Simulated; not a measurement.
Interstitial-substitutional diffusion of a fast metal impurity in a wafer (kick-out and dissociative mechanisms). From centre value c_m, closed form back to prefactor of D_I C_I*. Computed by a small Python program. Command: `OMP_NUM_THREADS=1 python calculate.py 3029293 3029294 out.jsonl kickout inv`. One thread of a shared host (Intel(R) Xeon(R) Processor @ 2.30GHz), about 0.1 s of CPU time with the checks.

The metal moves as an interstitial A_i and dissolves on lattice sites either by kicking out a self-interstitial (A_i = A_s + I) or by filling a vacancy (A_i + V = A_s). With A_i at its solubility, local equilibrium and c = C_s/C_s*, self-interstitials and vacancies obey C_I/C_I* = 1/c and C_V/C_V* = c.

Inputs (values chosen for the exercise, loosely like those of gold in silicon):

| quantity | value | unit |
|---|---|---|
| prefactor of D_i C_i* | 2.6e+21 | 1/(cm s) |
| energy of D_i C_i* | 2.94 | eV |
| energy of D_I C_I* | 4.95 | eV |
| prefactor of D_V C_V* | 5.4e+22 | 1/(cm s) |
| energy of D_V C_V* | 4.15 | eV |
| prefactor of the solubility C_s* | 6.3e+22 | 1/cm^3 |
| energy of C_s* | 1.74 | eV |
| temperature T | 875 | C |
| wafer thickness d | 725 | um |
| time t | 2000 | s |

Constants: k_B = 8.617333262e-05 eV/K.

Method:
- Each transport product and the solubility is prefactor x exp(-energy/(k_B T)). D_A = D_i C_i*/C_s*, D_K = D_I C_I*/C_s*, D_F = D_V C_V*/C_s*.
- Temperatures in kelvin are T(C) + 273.15.
- Pure kick-out: the centre rises as c_m = (2/d) sqrt(pi D_K t) while c_m is small. Pure dissociative or sink-rich cases give erfc profiles with depth 2 sqrt(D_F t) or 2 sqrt(D_A t). The short time that the interstitial metal needs to fill the wafer is neglected.

Task: A run gave the result below. Find the prefactor of D_I C_I*, known to lie between 6.2e+25 and 2.4e+26 1/(cm s).

centre value c_m, closed form = 0.008583903

Result:

Each step takes the trial c = (a f_b - b f_a)/(f_b - f_a), f being the result less the target and a, b, c the logarithms of the listed values; c replaces end b, the old b replaces a if the sign of f changed, and otherwise f_a is halved.

Scan of the range:

| prefactor of D_I C_I* (1/(cm s)) | centre value c_m, closed form |
|---|---|
| 6.20e+25 | 0.0061830 |
| 7.77e+25 | 0.0069217 |
| 9.73e+25 | 0.0077456 |
| 1.22e+26 | 0.0086732 |
| 1.53e+26 | 0.0097128 |
| 1.92e+26 | 0.0108806 |
| 2.40e+26 | 0.0121648 |

False position (Illinois rule, in the logarithm of the input) inside the bracket:

| step | end a | end b | trial | centre value c_m, closed form |
|---|---|---|---|---|
| 1 | 9.73000e+25 | 1.22000e+26 | 1.19371e+26 | 0.00857927 |
| 2 | 1.22000e+26 | 1.19371e+26 | 1.19499e+26 | 0.00858388 |
| 3 | 1.22000e+26 | 1.19499e+26 | 1.19501e+26 | 0.00858393 |
| 4 | 1.19499e+26 | 1.19501e+26 | 1.19500e+26 | 0.00858390 |

Centre value c_m, closed form rises at every point of a 13-point scan of the range (every second point is shown), so one value fits; it is bracketed by 9.73e25 and 1.22e26. The scan shows a pure power law with exponent 0.5000, so scaling from any one row also gives the answer directly. Answer: prefactor of D_I C_I* = 1.195e26 1/(cm s).
